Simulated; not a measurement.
# Changing the temperature T

Model: Ellingham lines: oxide stability, oxygen pressures, gas ratios and reactions at interfaces. Computed by a small Python program. Command: `OMP_NUM_THREADS=1 python calculate.py 3017335 3017336 out.jsonl elling sweep`. One thread of a shared host (Intel(R) Xeon(R) Processor @ 2.30GHz), about 0.01 s of CPU time with the checks.

dG = dH - T dS with constant dH and dS, pure solids at unit activity unless said otherwise, pressures in bar. The gas reaction is 2 H2 + O2 -> 2 H2O. Melting, changes of phase, lower oxides and carbides, which would bend or add lines, are left out.

Inputs (values chosen for the exercise, modelled on CoO (oxide 1) and Cu2O (oxide 2)): dH of oxide 1 = -466.9 kJ/mol O2; dS of oxide 1 = -144 J/(mol K); dH of oxide 2 = -335.3 kJ/mol O2; dS of oxide 2 = -142 J/(mol K); dH of the gas reaction = -492 kJ/mol O2; dS of the gas reaction = -110 J/(mol K); metal atoms per O2 in oxide 1, n = 2; activity of metal 1 in an alloy = 0.26; gas ratio supplied, reducing over oxidising = 8500; dH of 2 C + O2 -> 2 CO = -223 kJ/mol O2; dS of 2 C + O2 -> 2 CO = 175 J/(mol K).

Reactions per mole of O2: 2 Co + O2 -> oxide 1; 4 Cu + O2 -> oxide 2. Gas buffer: H2/H2O.

Constants: R = 8.314462618 J/(mol K).

Method:
- dG = dH - T dS; metal and oxide coexist at log10 p(O2) = dG/(R T ln 10).
- Metal 2 + oxide 1 -> metal 1 + oxide 2 has dG_x = dG_2 - dG_1 per mole of O2 moved. With metal 1 dissolved at activity a the reaction gains n R T ln a; it is at equilibrium for log10 a* = -dG_x/(n R T ln 10). The lines cross at T_x = (dH_2 - dH_1)/(dS_2 - dS_1).
- log10 p(O2) of the gas = dG_gas/(R T ln 10) - 2 log10(ratio); an oxide is in equilibrium with the ratio log10 r* = (dG_gas - dG_oxide)/(2 R T ln 10).
- With r* the gas ratio in equilibrium with oxide 1 (a higher ratio reduces it), r* = ratio at T_r = (dH_gas - dH_1)/(dS_gas - dS_1 + 2 R ln ratio), given only if between 300 and 2500 K. Carbon reduces oxide 1 at 1 bar of CO above T_C = (dH_C - dH_1)/(dS_C - dS_1); log10 p(CO) at T = (dG_1 - dG_C)/(2 R T ln 10).

One run for each value; columns: (1) temperature T (K); (2) log10 p(O2) of oxide 1; (3) log10 p(O2) of oxide 2; (4) log10 p(O2) of the gas; (5) log10 r* of oxide 1; (6) log10 a*; (7) log10 p(CO):
```
(1)       (2)      (3)      (4)      (5)      (6)      (7)
500   -41.254  -27.611  -53.511  -2.1990  -6.8217  -4.4085
638   -30.704  -20.034  -42.394  -1.9155  -5.3349  -1.6529
775   -23.947  -15.181  -35.273  -1.7338  -4.3826   0.1120
912   -19.219  -11.787  -30.292  -1.6068  -3.7164   1.3467
1050  -15.705   -9.263  -26.588  -1.5123  -3.2211   2.2647
1190  -12.972   -7.300  -23.709  -1.4388  -2.8360   2.9784
1320  -10.954   -5.851  -21.582  -1.3846  -2.5515   3.5056
1460   -9.182   -4.579  -19.715  -1.3370  -2.3019   3.9683
1600   -7.721   -3.529  -18.175  -1.2977  -2.0959   4.3501
```

Describe and explain the trends.

Over the rows, log10 p(O2) of oxide 1 rises from -41.3 to -7.72; log10 p(O2) of oxide 2 rises from -27.6 to -3.53; log10 p(O2) of the gas rises from -53.5 to -18.2. Against 1/T, log10 p(O2) of oxide 1 is a straight line of slope dH/(R ln 10) = -24390 K.

Extremes, crossings and ranges named in words are read from the listed rows.
